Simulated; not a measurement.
Liquidus of a compound AB in a simple-solution melt, liquid-phase epitaxy and vapour pressures: one step, computed by a small program. Command: `OMP_NUM_THREADS=1 python calculate.py 3023313 3023314 out.jsonl liq35 walk`. One thread of a shared host (Intel(R) Xeon(R) Processor @ 2.30GHz), about 0.06 s of CPU time with the checks.

x is the atom fraction of B in the melt. The melt is a simple solution: R T ln gamma_B = W (1 - x)^2, R T ln gamma_A = W x^2, W = a + b T. The solid AB is stoichiometric.

Task: Layer thickness. Semi-infinite melt (Hsieh): step d = 2 dT sqrt(D t/pi)/(C_S m); ramp d = (4/3) c sqrt(D/pi) t^(3/2)/(C_S m); supercooling is their sum. A melt of depth w can give at most w (undercooling)/(C_S m).

Inputs (values chosen for the exercise, modelled on GaAs for the melt):

| quantity | value | unit |
|---|---|---|
| saturation temperature T | 1270 | K |
| step dT | 2.9 | K |
| cooling rate c | 0.24 | K/min |
| growth time t | 8.8 | min |
| diffusivity in the melt D | 8e-05 | cm^2/s |
| melt depth w | 3.1 | mm |

Growth programme: ramp cooling.

C_S = 2.214232e+22 1/cm^3

slope m = 2.745672e-20 K cm^3

Give: thickness d; largest thickness from this melt; sqrt(D t)/w.

Result:

thickness d = 5.3709 micrometre

largest thickness from this melt = 10.769 micrometre

sqrt(D t)/w = 0.66298

The layer uses 50 % of what the melt could give. Caution: the diffusion length nears the melt depth, so the semi-infinite formula overstates the thickness.
